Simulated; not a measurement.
Leakage currents through a thin dielectric: one step, computed by a small program. Command: `OMP_NUM_THREADS=1 python calculate.py 3007030 3007031 out.jsonl leak walk`. One thread of a shared host (Intel(R) Xeon(R) Processor @ 2.30GHz), about 0.01 s of CPU time with the checks.

Electrons leave an electrode with Fermi energy E_F above its band bottom; barriers are counted from the Fermi level, and both electrodes are alike.

Task: Transmission at the Fermi level. Field F = V/t; equivalent oxide thickness 3.9 t/k. WKB: a layer of mass m, field F and barrier b(x) = b_0 - e F x gives the exponent (4 sqrt(2 m)/(3 hbar e F)) [b_0^(3/2) - max(b_0 - e F t, 0)^(3/2)] for b_0 > 0; b_0 = barrier - (E - E_F); the transmission is D(E) = exp(-sum of exponents), without image force.

Inputs (values chosen for the exercise, modelled on SiO2): barrier height phi_B = 3.26 eV; tunnelling mass m = 0.38 m_0; thickness t = 8.2 nm; voltage V = 3.6 V.

Stack: single layer.

Constants: m_0 = 9.1093837015e-31 kg; e = 1.602176634e-19 C; hbar = 1.054571817e-34 J s.

Give: exponent of the dielectric; transmission D(E_F).

Result:

exponent of the dielectric = 56.46

transmission D(E_F) = 3.031e-25
